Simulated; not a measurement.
Interface traps by the conductance method, a continuum of levels: admittance against frequency.

MOS capacitor on an n-type substrate; psi is the band bending, negative in depletion; only majority carriers are counted. The traps exchange electrons with the conduction band; their admittance lies in parallel with Cd, and that pair in series with Cox and Rs. w = 2 pi f.

Cox = 3.9 eps0/EOT, LD = sqrt(eps0 eps_r Vt/(q Nd)), u = psi/Vt, Cd = (eps0 eps_r/(sqrt(2) LD)) |exp(u) - 1|/sqrt(exp(u) - u - 1); ns = Nd exp(u); tau = 1/(sn vth ns), Cit = q Dit (Dit per eV). With x = w tau: Gp/w = Cit ln(1 + x^2)/(2 x), Cp = Cd + Cit arctan(x)/x. Z = Rs + 1/(i w Cox) + 1/(Gp + i w Cp); the bridge reads 1/Z = Gm + i w Cm. Ignoring Rs: Gp/w = w Cox^2 Gm/[Gm^2 + w^2 (Cox - Cm)^2].

Inputs (values chosen for the exercise); band and dielectric values close to those of 4H silicon carbide:
- T = 300 K (temperature)
- eps_r = 9.53 (relative permittivity)
- Nd = 3.9e15 cm^-3 (donor density)
- EOT = 25 nm (equivalent oxide thickness)
- ps = -0.164 V (band bending psi)
- sn = 1.6e-17 cm^2 (capture cross-section for electrons)
- vth = 1.9e7 cm/s (thermal velocity)
- Dit = 1.8e12 cm^-2 eV^-1 (interface trap density)
- Rs = 0.012 ohm cm^2 (series resistance times area)

Constants: q = 1.602176634e-19 C, kB = 1.380649e-23 J/K, Vt = kB T/q, eps0 = 8.8541878128e-14 F/cm where lengths are in cm. Results are converted to the units shown.

Admittance against frequency:
```
f (Hz)	x	Gp/w (nF/cm^2)	Cp (nF/cm^2)	Cm (nF/cm^2)	Gm/w (nF/cm^2)	extracted Gp/w (nF/cm^2)
6.9	0.020805	2.9994	331.95	97.541	0.25896	2.9994
17	0.051259	7.3816	331.74	97.531	0.63776	7.3818
41	0.12362	17.691	330.54	97.475	1.5345	17.692
98	0.29549	40.850	324.01	97.162	3.6210	40.851
240	0.72366	83.914	293.24	95.510	8.2901	83.915
580	1.7488	115.50	216.98	89.538	15.804	115.50
1400	4.2213	100.25	135.02	76.570	22.593	100.25
3400	10.252	65.606	85.052	59.438	23.132	65.607
8300	25.026	37.114	61.241	45.633	17.219	37.116
20000	60.305	19.605	51.033	38.335	10.345	19.608
```

Gp/w goes from 3.00 through a maximum of 115 (at f = 580 Hz among the rows listed) to 19.6 nF/cm^2; the exact peak is 116 nF/cm^2 at 657 Hz. Cp falls from 332 towards Cd = 43.6 nF/cm^2 as the traps cease to follow. Among the rows the measured Gm/w is largest at 3400 Hz, above the peak of Gp/w, because Cox in series shortens the time constant.

A small program, about 0.01 s, one thread, Intel Xeon 2.30GHz (shared host): `OMP_NUM_THREADS=1 python calculate.py 2030126 2030127 out.jsonl`
